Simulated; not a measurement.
# From dislocation mobility back to donor density N

Model: mobility limited by charged threading dislocations. Computed by a small Python program. Command: `OMP_NUM_THREADS=1 python calculate.py 3021336 3021337 out.jsonl disl inv`. One thread of a shared host (Intel(R) Xeon(R) Processor @ 2.30GHz), about 0.02 s of CPU time with the checks.

Parallel lines trap electrons, one site every c, and the current flows across them. Donors are taken as fully ionised and statistics as non-degenerate; SI units, mass times m_0.

Inputs (values chosen for the exercise, modelled on GaN):
```
quantity                                  value      unit
effective mass m                           0.21       m_0
permittivity eps                            9.7         -
site spacing c along the line             5.185  angstrom
largest filling f_0                           1         -
acceptor level E_t below the band edge      1.5        eV
dislocation density N_dis               4.9e+09    1/cm^2
temperature T                               300         K
```

Band: parabolic. Filling of the line: given.

Constants: eps_0 = 8.8541878128e-12 F/m; k_B = 1.380649e-23 J/K; e = 1.602176634e-19 C; hbar = 1.054571817e-34 J s; m_0 = 9.1093837015e-31 kg.

Method. The filling is f = f_0; Read radius R = sqrt(f/(pi c N)). Free electrons n = N - f N_dis/c; screening length lambda = sqrt(eps eps_0 k_B T/(e^2 n)). tau(k) = hbar^3 (eps eps_0)^2 c^2 (1 + 4 lambda^2 k^2)^(3/2)/(N_dis m e^4 f^2 lambda^4), k the wave number across the lines; mu_dis = (e/m) int x tau exp(-x) dx with x = hbar^2 k^2/(2 m k_B T), 160 Gauss-Legendre points in sqrt(x) from 0 to sqrt(32). Closed form for lambda k >> 1: mu = 30 sqrt(2 pi) (eps eps_0)^2 c^2 (k_B T)^(3/2)/(N_dis e^3 f^2 lambda sqrt(m)).

Task: A run gave the result below. Find the donor density N, known to lie between 1.8e+18 and 3.4e+18 1/cm^3.

dislocation mobility = 1894.737 cm^2/(V s)

Result:

Each step takes the trial c = (a f_b - b f_a)/(f_b - f_a), f being the result less the target and a, b, c the logarithms of the listed values; c replaces end b, the old b replaces a if the sign of f changed, and otherwise f_a is halved.

Scan of the range:
```
donor density N (1/cm^3)  dislocation mobility (cm^2/(V s))
1.80e+18                                            1794.16
2.00e+18                                            1923.65
2.23e+18                                            2069.81
2.47e+18                                            2220.05
2.75e+18                                            2393.30
3.06e+18                                            2583.55
3.40e+18                                            2791.28
```

False position (Illinois rule, in the logarithm of the input) inside the bracket:
```
step        end a        end b        trial  dislocation mobility (cm^2/(V s))
1     1.80000e+18  2.00000e+18  1.95350e+18                            1893.77
2     2.00000e+18  1.95350e+18  1.95499e+18                            1894.73
3     2.00000e+18  1.95499e+18  1.95501e+18                            1894.75
4     1.95499e+18  1.95501e+18  1.95500e+18                            1894.74
```

Dislocation mobility rises at every point of a 13-point scan of the range (every second point is shown), so one value fits; it is bracketed by 1.80e18 and 2.00e18. Answer: donor density N = 1.955e18 1/cm^3.

Caution: the potential of a line filled this far exceeds the acceptor depth E_t = 1.5 eV, so its own charge would keep f lower. Caution: n exceeds half of N_c, so classical statistics and Debye screening are rough. Caution: the Read radius sqrt(f/(pi c N)) exceeds three screening lengths: the line potential is not weak, and the Born approximation overstates the scattering, possibly several times.
